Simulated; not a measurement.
Scattering rates of a carrier in a spherical band by Fermi's golden rule: one step, computed by a small program. Command: `OMP_NUM_THREADS=1 python calculate.py 3031498 3031499 out.jsonl scatter walk`. One thread of a shared host (Intel(R) Xeon(R) Processor @ 2.30GHz), about 0.01 s of CPU time with the checks.

For isotropic or elastic processes the rate listed is the momentum relaxation rate; for polar optical scattering the out-scattering rate W and the momentum rate W (1 - (k'/k) <cos>) differ. Transfer to upper valleys is left out, so total rates above their minima (about 0.3 eV in GaAs) are too low.

Problem. The band at energy E. Kane band: hbar^2 k^2/(2 m) = E (1 + alpha E), speed v = hbar k/(m (1 + 2 alpha E)), states per spin, volume and energy g(E) = m k (1 + 2 alpha E)/(2 pi^2 hbar^2); overlap factors are set to 1. Masses are multiplied by m_0 and all formulas are in SI units.

Inputs (values chosen for the exercise, modelled on GaAs): effective mass m = 0.0682 m_0; non-parabolicity alpha = 0.65 1/eV; carrier energy E = 49 meV.

Crystal: polar. Band: Kane. Impurity formula: Conwell-Weisskopf. Further scattering: alloy.

Constants: m_0 = 9.1093837015e-31 kg; e = 1.602176634e-19 C; hbar = 1.054571817e-34 J s.

Give: wave number k; speed v; g(E).

Solution.

wave number k = 0.30084 1/nm

speed v = 4.8009e+05 m/s

g(E) = 1.4510e+19 1/(eV cm^3)

Non-parabolicity raises g(E) by a factor 1.081 and changes the speed by a factor 0.955 against a parabolic band at the same E.
